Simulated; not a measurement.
Inside a calculation. Model: gas equilibrium in the Si-H-Cl system over solid silicon: deposition, etching and selectivity. Computed by a small Python program that keeps every step. Command: `OMP_NUM_THREADS=1 python calculate.py 3019261 3019262 out.jsonl sicl walk`. One thread of a shared host (Intel(R) Xeon(R) Processor @ 2.30GHz), about 0.3 s of CPU time with the checks. Intermediate numbers are printed to about 5 digits and carried at full precision; extremes and crossings named in words are read from the listed rows.

Ideal gas over pure silicon; species H2, HCl, SiCl4, SiHCl3, SiH2Cl2, SiCl2; Cl2 and SiH4 are negligible. Pressures in bar.

Inputs (values chosen for the exercise, modelled on the Si-H-Cl system): temperature T = 970 K; pressure p = 0.1 bar; source per H2 in the feed y_s = 0.17; HCl per H2 in the feed y_h = 0.0037; start: log10 p(HCl)/bar = -3; largest number of steps = 60.

Silicon source: SiCl4.

dH of formation from Si, H2, Cl2 (kJ/mol): HCl -95.06, SiCl4 -657.5, SiHCl3 -498.5, SiH2Cl2 -325.5, SiCl2 -171.3

dS of formation (J/(mol K)): HCl 6.04, SiCl4 -129, SiHCl3 -101, SiH2Cl2 -91.2, SiCl2 36.5

Constants: R = 8.314462618 J/(mol K).

## Equilibrium constants

K_i = exp[-(dH_i - T dS_i)/(R T)]. Eliminating Cl2 with HCl, a species SiH_a Cl_c has p = K_i K_HCl^(-c) p(HCl)^c p(H2)^((a - c)/2) =: Q_i p(HCl)^c p(H2)^((a - c)/2).

log10 K_i: HCl 5.434, SiCl4 28.668, SiHCl3 21.568, SiH2Cl2 12.764, SiCl2 11.131

log10 Q_i: SiCl4 6.9301, SiHCl3 5.2650, SiH2Cl2 1.8954, SiCl2 0.2621

## Ratios in the feed

Per H2: Cl = 4 y_s + y_h, H = 2 + y_h, Si = y_s. Cl/H is conserved; Si/Cl is not.

Cl/H = 0.34122

Si/Cl in the feed = 0.24865

## Solving for the gas

Two unknowns: for a trial p(HCl), p(H2) follows from the sum of pressures = p; the residual is r = log10[(sum c p)/(2 p(H2) + sum a p)] - log10(Cl/H), the sums running over all species with c chlorine and a hydrogen atoms, HCl included. Newton steps in log10 p(HCl) with a backward difference of 1e-6; where no p(H2) fits (a dash) the trial is lowered by 0.5 and later steps stay below it, by halving; the larger root for p(H2) is taken; stop at |r| < 1e-10.

Iteration:
```
step  log10 p(HCl)  p(H2) (bar)   residual r
1          -3.0000     0.096064  -7.9681e-01
2          -2.7628     0.066863   3.4201e-01
3          -2.7823     0.076402   1.3993e-01
4          -2.8009     0.081074   1.7304e-02
5          -2.8038     0.081659   2.3023e-04
6          -2.8038     0.081667   3.9046e-08
7          -2.8038     0.081667            0
```

partial pressures (bar): H2 0.081667, HCl 0.0015709, SiCl4 0.0077741, SiHCl3 0.0087389, SiH2Cl2 1.9397e-04, SiCl2 5.5256e-05

converged (1 yes, 0 no) = 1

The main silicon carrier is SiHCl3, with 52 % of the gaseous silicon.

## Deposition or etching

(Si/Cl) in equilibrium = sum of silicon species/(sum c p). Yield = 1 - (Si/Cl)eq/(Si/Cl)feed: positive for deposition, negative for etching. The feed is at the boundary when y_s/(Cl per H2) equals the equilibrium ratio.

Si/Cl in equilibrium = 0.28228

equilibrium yield = -0.13525

share of chlorine as HCl = 0.026455

The gas can hold 14 % more silicon than it brings: it etches. Caution: at this temperature surface kinetics limit the rate, and the equilibrium yield only bounds the size of the real one.

## Temperature

The formulas are those given above.

Shares of the gaseous silicon, Si/Cl and yield (1 - (Si/Cl)eq/(Si/Cl)feed):
```
T (K)    SiCl4   SiHCl3   SiH2Cl2    SiCl2    Si/Cl     yield
900    0.45136  0.53691  0.011018  0.00071  0.28680  -0.15343
1000   0.46765  0.51460  0.011779  0.00598  0.27994  -0.12587
1100   0.46784  0.48580  0.012228  0.03413  0.27115  -0.09048
1200   0.42310  0.42601  0.011813  0.13907  0.26541  -0.06743
1300   0.29491  0.30404  0.009616  0.39143  0.27410  -0.10238
1400   0.12882  0.15148  0.005994  0.71370  0.30147  -0.21245
1500   0.03603  0.05494  0.003054  0.90597  0.32708  -0.31544
1600   0.00880  0.01838  0.001501  0.97132  0.34030  -0.36861
```

Si/Cl in equilibrium is least among these rows at 1200 K (0.2654), where the yield peaks at -0.067. On the cool side the chlorosilanes are stable and hold silicon; on the hot side SiCl2, favoured by entropy, takes it back (0.1 % of the gaseous silicon at 900 K, 97.1 % at 1600 K).

## Source concentration

No added HCl in this table; deposit per H2 = y_s x yield.

At T and p:
```
y_s     Cl/H    Si/Cl     yield  deposit per H2
0.001  0.002  0.11405   0.54378        0.000544
0.003  0.006  0.20011   0.19954        0.000599
0.01    0.02  0.25591  -0.02364       -0.000236
0.03    0.06  0.27723  -0.10892       -0.003268
0.06    0.12  0.28206  -0.12823       -0.007694
0.1      0.2  0.28298  -0.13192       -0.013192
0.2      0.4  0.28181  -0.12723       -0.025446
0.35     0.7  0.27941  -0.11763       -0.041170
```

The yield goes from 0.544 to -0.118; its least value is -0.132. The deposit per H2 peaks at y_s = 0.003 and turns to etching in the last rows.

Checks made by the program: sum of pressures and Cl/H (relative difference below 1e-10).
